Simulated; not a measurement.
p-n heterojunction, non-linear Poisson equation by Newton steps, Fermi-Dirac statistics: two steps of the calculation.

One dimension, material 1 (p-type) at x < 0 and material 2 (n-type) at x > 0. Band edges: Ec = -psi in material 1 and -psi + dEc in material 2, Ev = Ec - Eg. Flat quasi-Fermi levels: 0 for holes, +V for electrons. n = Nc F((EFn - Ec)/Vt), p = Nv F((Ev - EFp)/Vt), with F(eta) = F_1/2(eta) = (2/sqrt(pi)) int_0^infinity sqrt(u) du/(1 + exp(u - eta)) (Fermi-Dirac statistics); full ionisation, no interface charge, classical densities; the doping types are chosen for the exercise.

Inputs (values chosen for the exercise); band and dielectric values close to those of In0.53Ga0.47As and InP:
- T = 300 K (temperature)
- Eg1 = 0.747 eV (band gap of material 1)
- Nc1 = 2.11e17 cm^-3 (conduction-band density of states of material 1)
- Nv1 = 7.83e18 cm^-3 (valence-band density of states of material 1)
- Eg2 = 1.36 eV (band gap of material 2)
- Nc2 = 5.62e17 cm^-3 (conduction-band density of states of material 2)
- Nv2 = 1.1e19 cm^-3 (valence-band density of states of material 2)
- dEc = 0.25 eV (conduction-band offset Ec2 - Ec1)
- N1 = 4.7e16 cm^-3 (acceptor density of material 1)
- N2 = 1.5e17 cm^-3 (donor density of material 2)
- V = 0 V (bias of side 1 against side 2)

Constants: q = 1.602176634e-19 C, kB = 1.380649e-23 J/K, Vt = kB T/q. Results are converted to the units shown.

Problem 1. Densities, residual and Jacobian diagonal. n_i = Nc F(a_n), a_n = (V - Ec_i)/Vt; p_i = Nv F(a_p), a_p = (Ec_i - Eg)/Vt; rho_i = p_i - n_i + C_i with C = -N1 or +N2; g_i = (Nc F'(a_n) + Nv F'(a_p))/Vt with F' = F_-1/2(eta) = (1/sqrt(pi)) int_0^infinity u^(-1/2) du/(1 + exp(u - eta)). Box widths w_i = (h_(i-1) + h_i)/2 in cm. Residual F_i = a_i (psi_(i+1) - psi_i) - a_(i-1) (psi_i - psi_(i-1)) + q rho_i w_i; Jacobian: a_(i-1) and a_i beside the diagonal, b_i = -a_(i-1) - a_i - q g_i w_i on it. The two end nodes are fixed.

x, node 0 to 9 (nm): [-350, -188, -94.2, -40.2, -9, 9, 32, 61.3, 98.6, 146]
coupling a_i, interval 0 to 8 (F/cm^2): [7.4878008e-8, 1.2932023e-7, 2.2463402e-7, 3.8878966e-7, 6.4033607e-7, 4.7735621e-7, 3.7471648e-7, 2.9434833e-7, 2.3162854e-7]
psi at the start, node 0 to 9 (V): [-0.61480714, -0.34270901, -0.18516083, -0.09446146, -0.04205737, -0.01182425, 0.02680697, 0.07601978, 0.13866954, 0.21828343]
material, node 0 to 9: [1, 1, 1, 1, 1, 2, 2, 2, 2, 2]
psi_L = -0.61480714 V
psi_R = 0.21828343 V

Give: n; p; residual F; diagonal b.

Solution 1.

n, node 0 to 9 (cm^-3): [9.908e6, 3.690e11, 1.635e14, 5.413e15, 3.886e16, 2.245e13, 1.001e14, 6.711e14, 7.541e15, 1.500e17]
p, node 0 to 9 (cm^-3): [4.700e16, 1.265e12, 2.853e9, 8.543e7, 1.125e7, 3.916, 0.8788, 0.1310, 0.01161, 5.336e-4]
residual F, node 1 to 8 (in units of 1e-8 C/cm^2): [-9.631, -5.584, -3.577, -3.486, 4.834, 6.280, 7.967, 9.666]
diagonal b, node 1 to 8 (F/cm^2): [-2.043e-7, -3.614e-7, -7.551e-7, -1.586e-6, -1.118e-6, -8.537e-7, -6.829e-7, -7.230e-7]

Problem 2. Newton step. Solve the tridiagonal system a_(i-1) d_(i-1) + b_i d_i + a_i d_(i+1) = -F_i for nodes 1 to 8, with d = 0 on fixed nodes. Each component d is damped to sign(d) Vt ln(1 + |d|/Vt) before it is added.

coupling a_i, interval 0 to 8 (F/cm^2): [7.4878008e-8, 1.2932023e-7, 2.2463402e-7, 3.8878966e-7, 6.4033607e-7, 4.7735621e-7, 3.7471648e-7, 2.9434833e-7, 2.3162854e-7]
diagonal b, node 1 to 8 (F/cm^2): [-2.0432773e-7, -3.6144194e-7, -7.5505819e-7, -1.5855803e-6, -1.1179775e-6, -8.5369410e-7, -6.8290976e-7, -7.2295687e-7]
residual F, node 1 to 8 (C/cm^2): [-9.6309809e-8, -5.5842019e-8, -3.5773504e-8, -3.4856624e-8, 4.8341047e-8, 6.2803459e-8, 7.9670652e-8, 9.6661796e-8]
psi at the start, node 0 to 9 (V): [-0.61480714, -0.34270901, -0.18516083, -0.09446146, -0.04205737, -0.01182425, 0.02680697, 0.07601978, 0.13866954, 0.21828343]

Find: Newton step d, before damping; psi after iteration 1.

Solution 2.

Newton step d, before damping, node 1 to 8 (V): [-0.84321, -0.58754, -0.21135, 0.02103, 0.23482, 0.42048, 0.49122, 0.33370]
psi after iteration 1, node 0 to 9 (V): [-0.61481, -0.43358, -0.26702, -0.15176, -0.02667, 0.04792, 0.10045, 0.15347, 0.20672, 0.21828]

A small program, about 0.1 s, one thread, Intel Xeon 2.30GHz (shared host): `OMP_NUM_THREADS=1 python calculate.py 2040035 2040036 out.jsonl`
